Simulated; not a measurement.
Gas equilibrium in the Si-H-Cl system over solid silicon: deposition, etching and selectivity: one step, computed by a small program. Command: `OMP_NUM_THREADS=1 python calculate.py 3018308 3018309 out.jsonl sicl walk`. One thread of a shared host (Intel(R) Xeon(R) Processor @ 2.30GHz), about 0.1 s of CPU time with the checks.

Ideal gas over pure silicon; species H2, HCl, SiCl4, SiHCl3, SiH2Cl2, SiCl2; Cl2 and SiH4 are negligible. Pressures in bar.

Question. Deposition or etching. (Si/Cl) in equilibrium = sum of silicon species/(sum c p). Yield = 1 - (Si/Cl)eq/(Si/Cl)feed: positive for deposition, negative for etching. The feed is at the boundary when y_s/(Cl per H2) equals the equilibrium ratio.

Inputs (values chosen for the exercise, modelled on the Si-H-Cl system): temperature T = 1080 K.

Silicon source: SiH2Cl2.

partial pressures (bar): H2 0.2813995, HCl 0.005864137, SiCl4 0.005220409, SiHCl3 0.006781589, SiH2Cl2 4.663554e-04, SiCl2 2.680100e-04

Si/Cl in the feed = 0.5

Give: Si/Cl in equilibrium; equilibrium yield; share of chlorine as HCl.

Answer.

Si/Cl in equilibrium = 0.2623

equilibrium yield = 0.4754

share of chlorine as HCl = 0.1208

Up to 48 % of the silicon fed can deposit. Caution: at this temperature surface kinetics limit the rate, and the equilibrium yield only bounds the size of the real one.
